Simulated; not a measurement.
Mobility limited by charged threading dislocations: one step, computed by a small program.

Parallel lines trap electrons, one site every c, and the current flows across them. Donors are taken as fully ionised and statistics as non-degenerate; SI units, mass times m_0.

Problem. Dislocation scattering. tau(k) = hbar^3 (eps eps_0)^2 c^2 (1 + 4 lambda^2 k^2)^(3/2)/(N_dis m e^4 f^2 lambda^4), k the wave number across the lines; mu_dis = (e/m) int x tau exp(-x) dx with x = hbar^2 k^2/(2 m k_B T), 160 Gauss-Legendre points in sqrt(x) from 0 to sqrt(32). Closed form for lambda k >> 1: mu = 30 sqrt(2 pi) (eps eps_0)^2 c^2 (k_B T)^(3/2)/(N_dis e^3 f^2 lambda sqrt(m)).

Inputs (values chosen for the exercise, modelled on AlN):
```
quantity                                  value      unit
effective mass m                           0.32       m_0
permittivity eps                            8.5         -
site spacing c along the line              4.98  angstrom
acceptor level E_t below the band edge     0.73        eV
dislocation density N_dis               5.8e+07    1/cm^2
temperature T                               150         K
```

Band: parabolic. Filling of the line: given.

screening length lambda = 6.864732 nm

filling f = 0.99

Constants: hbar = 1.054571817e-34 J s; eps_0 = 8.8541878128e-12 F/m; m_0 = 9.1093837015e-31 kg; k_B = 1.380649e-23 J/K; e = 1.602176634e-19 C.

Give: tau at x = 1; dislocation mobility; closed form.

Solution.

tau at x = 1 = 675.66 fs

dislocation mobility = 11829 cm^2/(V s)

closed form = 11489 cm^2/(V s)

The closed form is 97.1 % of the integral. Caution: the potential of a line filled this far exceeds the acceptor depth E_t = 0.73 eV, so its own charge would keep f lower. Caution: the Read radius sqrt(f/(pi c N)) exceeds three screening lengths: the line potential is not weak, and the Born approximation overstates the scattering, possibly several times.

Timing: the run behind this took 0.01 s of wall time on one thread of Intel Xeon at 2.3 GHz. The host was shared with other jobs, which can slow a run.
